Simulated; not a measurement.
Hydrogen passivation and dissociation of interface defects with a spread of activation energies: one step, computed by a small program. Command: `OMP_NUM_THREADS=1 python calculate.py 3027254 3027255 out.jsonl passivation walk`. One thread of a shared host (Intel(R) Xeon(R) Processor @ 2.30GHz), about 0.01 s of CPU time with the checks.

Active defects P react as P + H2 -> HP + H and HP -> P + H; released atomic hydrogen is removed. All defects start active. Activation energies are normally distributed, independently for the two reactions.

Question. Sites at the mean energies. a = k_f0 [H2] exp(-E_f/k_B T), b = k_d0 exp(-E_d/k_B T); the active share of one kind of site is b/(a + b) + (a/(a + b)) exp(-(a + b) t).

Inputs (values chosen for the exercise, close to those used for dangling bonds at Si/SiO2): mean passivation energy E_f = 1.54 eV; prefactor k_f0 = 6.2e-09 cm^3/s; mean dissociation energy E_d = 2.78 eV; prefactor k_d0 = 3.2e+12 1/s; dissolved hydrogen [H2] = 8.3e+16 cm^-3; anneal temperature T = 550 K; anneal time t = 340 s.

Ambient: hydrogen.

Constants: k_B = 8.617333262e-05 eV/K.

Give: passivation rate a; dissociation rate b; active share, single energy; steady active share, single energy.

Answer.

passivation rate a = 3.982e-06 1/s

dissociation rate b = 1.075e-13 1/s

active share, single energy = 0.9986

steady active share, single energy = 2.699e-08
